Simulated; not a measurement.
Changing the gap L: sublimation growth of silicon carbide: vapour species, transport through an inert gas, growth rate and heat balance. Computed by a small Python program. Command: `OMP_NUM_THREADS=1 python calculate.py 3120166 3120167 out.jsonl pvt sweep`. One thread of a shared host (Intel(R) Xeon(R) Processor @ 2.30GHz), about 0.01 s of CPU time with the checks.

One-dimensional transport from source to seed; both surfaces are in equilibrium with SiC and carbon. Silicon is in excess in the vapour, so the carbon flux sets the growth. Molar volume of SiC 12.47 cm^3/mol; masses 28.09, 68.18 and 52.11 g/mol for Si, Si2C and SiC2.

Inputs (values chosen for the exercise, of the order of those over SiC in contact with graphite):
```
quantity,value,unit
A(Si),12.8,-
B(Si),27530,K
A(Si2C),14.84,-
B(Si2C),34120,K
A(SiC2),15.12,-
B(SiC2),34120,K
seed temperature T,2260,K
source less seed temperature,110,K
inert gas pressure p,490,Pa
diffusivity at 273 K and 1e5 Pa,0.14,cm^2/s
temperature exponent of D,1.82,-
sticking coefficient alpha,1,-
boule length,2.2,cm
```

Constants: k_B = 1.380649e-23 J/K; u = 1.6605390666e-27 kg; N_A = 6.02214076e+23 1/mol.

Method:
- log10(p_i/Pa) = A_i - B_i/T.
- D = D0 (T_m/273)^n (1e5/p) at the mean temperature T_m. Flux of species i: J_i = (p_source - p_seed)/(R_d + R_i), R_d = k_B T_m L/D, R_i = 2 sqrt(2 pi m_i k_B T_m)/alpha for the two surfaces. Growth rate = (J_Si2C + 2 J_SiC2) V_m/N_A.
- Excess silicon = (J_Si + 2 J_Si2C + J_SiC2)/(J_Si2C + 2 J_SiC2) - 1.

One run for each value:
```
gap L (cm),growth rate (mm/h),R_d/R_i for SiC2
0.05,2.0693,0.433
0.11,1.5256,0.954
0.23,1.0002,1.994
0.48,0.5825,4.162
1.00,0.3117,8.670
2.20,0.1504,19.074
4.70,0.0724,40.748
10.00,0.0345,86.699
```

Over the rows, growth rate (mm/h) falls from 2.07 to 0.0345 (exponent d ln y / d ln x -0.39 between the first rows and -0.98 between the last); R_d/R_i for SiC2 rises from 0.433 to 86.7 (exponent d ln y / d ln x about 1.0 throughout). At the high end the exponent of growth rate is -0.98, close to -1: diffusion through the gas.
